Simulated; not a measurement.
# Worked calculation: interface traps by the conductance method, a continuum of levels

Computed by a small program: `OMP_NUM_THREADS=1 python calculate.py 2030170 2030171 out.jsonl`, one thread of a shared Intel Xeon 2.30GHz, about 0.02 s for the whole run. Printed values are rounded.

MOS capacitor on an n-type substrate; psi is the band bending, negative in depletion; only majority carriers are counted. The traps exchange electrons with the conduction band; their admittance lies in parallel with Cd, and that pair in series with Cox and Rs. w = 2 pi f.

Values chosen for this exercise; band and dielectric values close to those of silicon:
```
symbol,value,unit,meaning
T,300,K,temperature
eps_r,11.9,,relative permittivity
Nd,4.5e16,cm^-3,donor density
EOT,2.4,nm,equivalent oxide thickness
ps,-0.308,V,band bending psi
sn,3e-16,cm^2,capture cross-section for electrons
vth,2.2e7,cm/s,thermal velocity
Dit,1.7e11,cm^-2 eV^-1,interface trap density
Rs,0,ohm cm^2,series resistance times area
f,1100,Hz,signal frequency
```

Constants: q = 1.602176634e-19 C, kB = 1.380649e-23 J/K, Vt = kB T/q, eps0 = 8.8541878128e-14 F/cm where lengths are in cm. Results are converted to the units shown.

## Capacitances and time constant

Cox = 3.9 eps0/EOT, LD = sqrt(eps0 eps_r Vt/(q Nd)), u = psi/Vt, Cd = (eps0 eps_r/(sqrt(2) LD)) |exp(u) - 1|/sqrt(exp(u) - u - 1); ns = Nd exp(u); tau = 1/(sn vth ns), Cit = q Dit (Dit per eV).

Cox = 1438.81 nF/cm^2
Cd = 116.025 nF/cm^2
ns = 3.01329e11 cm^-3
tau = 5.02824e-4 s
Cit = 27.2370 nF/cm^2

## Parallel conductance and capacitance

With x = w tau: Gp/w = Cit ln(1 + x^2)/(2 x), Cp = Cd + Cit arctan(x)/x.

x = 3.47527
Gp/w = 10.0745 nF/cm^2
Cp = 126.140 nF/cm^2

The peak of Gp/w lies at x = 1.98 with the height 0.402 Cit; this frequency gives 0.370 Cit.

## What the bridge reads

Z = Rs + 1/(i w Cox) + 1/(Gp + i w Cp); the bridge reads 1/Z = Gm + i w Cm.

Cm = 116.028 nF/cm^2
Gm/w = 8.51554 nF/cm^2

## Extraction from the readings

Ignoring Rs: Gp/w = w Cox^2 Gm/[Gm^2 + w^2 (Cox - Cm)^2].

extracted Gp/w = 10.0745 nF/cm^2

With Rs = 0 this returns Gp/w exactly.
